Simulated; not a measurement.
# Which input was changed?

Model: sublimation growth of silicon carbide: vapour species, transport through an inert gas, growth rate and heat balance. Computed by a small Python program. Command: `OMP_NUM_THREADS=1 python calculate.py 3120452 3120453 out.jsonl pvt which`. One thread of a shared host (Intel(R) Xeon(R) Processor @ 2.30GHz), about 0.03 s of CPU time with the checks.

One-dimensional transport from source to seed; both surfaces are in equilibrium with SiC and carbon. Silicon is in excess in the vapour, so the carbon flux sets the growth. Molar volume of SiC 12.47 cm^3/mol; masses 28.09, 68.18 and 52.11 g/mol for Si, Si2C and SiC2.

Inputs (values chosen for the exercise, of the order of those over SiC in contact with graphite):

| quantity | value | unit |
|---|---|---|
| A(Si) | 12.82 | - |
| B(Si) | 27500 | K |
| A(Si2C) | 14.85 | - |
| B(Si2C) | 34150 | K |
| A(SiC2) | 15.1 | - |
| B(SiC2) | 34130 | K |
| seed temperature T | 2400 | K |
| source less seed temperature | 17 | K |
| gap L | 1.2 | cm |
| inert gas pressure p | 530 | Pa |
| diffusivity at 273 K and 1e5 Pa | 0.1 | cm^2/s |
| temperature exponent of D | 1.75 | - |
| sticking coefficient alpha | 1 | - |
| boule length | 2.5 | cm |

Constants: k_B = 1.380649e-23 J/K; u = 1.6605390666e-27 kg; N_A = 6.02214076e+23 1/mol.

Method:
- log10(p_i/Pa) = A_i - B_i/T.
- Si/C = (p_Si + 2 p_Si2C + p_SiC2)/(p_Si2C + 2 p_SiC2); the carbon carried is p_Si2C + 2 p_SiC2.
- D = D0 (T_m/273)^n (1e5/p) at the mean temperature T_m. Flux of species i: J_i = (p_source - p_seed)/(R_d + R_i), R_d = k_B T_m L/D, R_i = 2 sqrt(2 pi m_i k_B T_m)/alpha for the two surfaces. Growth rate = (J_Si2C + 2 J_SiC2) V_m/N_A.
- Excess silicon = (J_Si + 2 J_Si2C + J_SiC2)/(J_Si2C + 2 J_SiC2) - 1.

Question. One of these inputs alone was changed, within the range given: source less seed temperature (8.5 to 34); gap L (0.6 to 2.4); diffusivity at 273 K and 1e5 Pa (0.05 to 0.2); sticking coefficient alpha (0.5 to 1). Which one, and to what value?

Results:

| run | excess silicon per SiC grown | R_d/R_i for SiC2 | Si/C in the vapour at the seed |
|---|---|---|---|
| before | 0.7748527 | 17.41386 | 2.014652 |
| after | 0.7665869 | 17.38588 | 2.014652 |

Answer.

Each candidate set to reproduce excess silicon per SiC grown, and what it then gives:

| candidate | range searched | value needed | R_d/R_i for SiC2 | Si/C in the vapour at the seed |
|---|---|---|---|---|
| source less seed temperature (K) | 8.5 to 34 | 23.20 | 17.386 | 2.0147 |
| gap L (cm) | 0.6 to 2.4 | out of reach | - | - |
| diffusivity at 273 K and 1e5 Pa (cm^2/s) | 0.05 to 0.2 | out of reach | - | - |
| sticking coefficient alpha | 0.5 to 1 | out of reach | - | - |

Only source less seed temperature fits every result: it went from 17 to 23.2 K. No other candidate reaches the first result within its range.
